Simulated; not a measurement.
Monte Carlo simulation of one carrier in a uniform electric field: one step, computed by a small program. Command: `OMP_NUM_THREADS=1 python calculate.py 3031334 3031335 out.jsonl mcfl walk`. One thread of a shared host (Intel(R) Xeon(R) Processor @ 2.30GHz), about 3 s of CPU time with the checks.

The force e F acts along +z. Flights end at the constant total rate Gamma; the part of Gamma that the real rates do not fill is self-scattering, which leaves k unchanged. One valley, no impurities and no intervalley scattering.

Task: Flight 1. Kane band: hbar^2 k^2/(2 m) = E (1 + alpha E), speed v = hbar k/(m (1 + 2 alpha E)), states per spin, volume and energy g(E) = m k (1 + 2 alpha E)/(2 pi^2 hbar^2); overlap factors are set to 1. Masses are multiplied by m_0 and all formulas are in SI units. Flight: t = -ln(r1)/Gamma; k_z grows by e F t/hbar; E follows from the band; dz = (E_end - E_start)/(e F). Use row 1 of the random numbers.

Inputs (values chosen for the exercise, modelled on GaN):
```
quantity                value   unit
effective mass m        0.202    m_0
non-parabolicity alpha    0.2   1/eV
lattice temperature T     250      K
electric field F          1.4  kV/cm
```

Crystal: polar. Band: Kane.

starting wave vector (1/nm): -0.29  -0.19  -0.13

Random numbers (0.02 to 0.98, from up to 60 sets tried for early real events), one row a flight:
```
       r1      r2      r3      r4
1  0.9409  0.6866  0.7298  0.0318
2  0.0954  0.6970  0.4133  0.7149
3  0.9416  0.5040  0.8336  0.4418
4  0.1990  0.3022  0.5976  0.6088
5  0.7938  0.9081  0.6426  0.9584
6  0.7323  0.8246  0.6757  0.0999
7  0.7412  0.5783  0.6496  0.8120
```

Gamma = 99.47704 1e12/s

Constants: e = 1.602176634e-19 C; hbar = 1.054571817e-34 J s; m_0 = 9.1093837015e-31 kg.

Give: flight time t; k at the end of the flight; energy at the end; displacement dz.

Result:

flight time t = 0.61239 fs

k at the end of the flight (1/nm): -0.29000  -0.19000  -0.12987

energy at the end = 25.720 meV

displacement dz = -0.045138 nm
